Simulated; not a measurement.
Inside a calculation. Model: interdiffusion of a quantum well during annealing: blurred potential and shift of the confined levels. Computed by a small Python program that keeps every step. Command: `OMP_NUM_THREADS=1 python calculate.py 3029020 3029021 out.jsonl qwi walk`. One thread of a shared host (Intel(R) Xeon(R) Processor @ 2.30GHz), about 0.07 s of CPU time with the checks. Intermediate numbers are printed to about 6 digits and carried at full precision; extremes and crossings named in words are read from the listed rows.

A square well of width w is blurred by Fick diffusion with a constant coefficient; band offsets are linear in composition, masses are uniform, and strain and excitons are ignored.

Inputs (values chosen for the exercise, modelled on SiGe in silicon (holes and electrons as a model)): well width w = 6.9 nm; electron mass m_e = 0.195 m_0; hole mass m_h = 0.281 m_0; conduction offset V_c = 0.026 eV; valence offset V_v = 0.23 eV; prefactor D0 = 0.15 cm^2/s; activation energy E = 3.97 eV; anneal temperature T = 990 C; anneal time t = 240 s.

Constants: k_B = 8.617333262e-05 eV/K; hbar^2/(2 m_0) = 3.80998212 eV angstrom^2.

## Diffusion length

D = D0 exp(-E/(k_B T)); L = sqrt(D t); share of well material at the centre erf(w/(4L)); 1 nm = 1e-7 cm. Temperatures in kelvin are T(C) + 273.15.

diffusivity D = 2.16965e-17 cm^2/s

diffusion length L = 0.721606 nm

ratio L/w = 0.104581

share at the centre = 0.999277

## Levels before the anneal

Square well, ground state: take the lowest root of k tan(k w/2) = kappa, k^2 = E/c, kappa^2 = (V - E)/c, c = hbar^2/(2m) with hbar^2/(2 m_0) in eV angstrom^2.

electron level before the anneal = 11.5829 meV

hole level before the anneal = 18.7095 meV

Caution: the well mass is used in the barriers too; a heavier barrier mass would lower these levels.

## Levels after the anneal

With L = sqrt(D t) and the share at the centre erf(w/(4L)). After the anneal: V(z) = V {1 - (1/2)[erf((w/2 - z)/(2L)) + erf((w/2 + z)/(2L))]}, energies counted from the original well bottom. Finite differences on 3000 points over |z| < w/2 + 6L + 25 nm; shifts are taken against the same grid with cell-averaged square steps. Rise of the bottom = V (1 - share at the centre). Overlap = |<electron|hole>|^2.

shift of the electron level = 0.759 meV

shift of the hole level = 9.129 meV

blue shift of the transition = 9.889 meV

rise of the gap at the centre = 0.185107 meV

overlap = 0.774

The centre is still intact, so the shift comes from rounded edges that narrow the lower part of the well.

## Shift against diffusion length

First-order estimate for small L: the shift is 2 L^2 V |d(psi^2)/dz| at an edge, with psi the normalised square-well state: psi^2 = cos^2(k z)/(w/2 + 1/kappa) inside, so |d(psi^2)/dz| = k sin(k w)/(w/2 + 1/kappa).

Shifts (meV):
```
L/w   L (nm)  share at the centre  electron     hole      sum  first-order sum
0.02   0.138                    1     0.032    0.383    0.415         0.452128
0.04   0.276                    1     0.125    1.438    1.563          1.80851
0.07   0.483             1.000000     0.363    4.167     4.53          5.53856
0.1     0.69             0.999593       0.7     8.35    9.051          11.3032
0.15   1.035             0.981578     1.425    18.93   20.356          25.4322
0.2     1.38             0.922900     2.261   33.235   35.496          45.2128
0.3     2.07             0.761407     3.921    63.74   67.661          101.729
0.45   3.105             0.567942     5.914   98.904  104.818          228.890
0.7     4.83             0.386495      8.04  132.785  140.825          553.856
1        6.9             0.276326      9.52  154.068  163.588          1130.32
```

The sum grows as L^1.91 between the first rows (L^2, linear in time, in first order) and as L^0.42 between the last, as it bends towards the limit V_c + V_v less the original levels, 225.7 meV. The first-order form is off by +9 % in the first row and +25 % at L/w = 0.1; it needs L well below the decay length 1/kappa. At L/w = 0.2 the hole level has moved by the larger share of its offset (14.4 % for the hole, 8.7 % for the electron).

Checks made by the program: finite differences against the square-well equation (relative difference 2e-06).
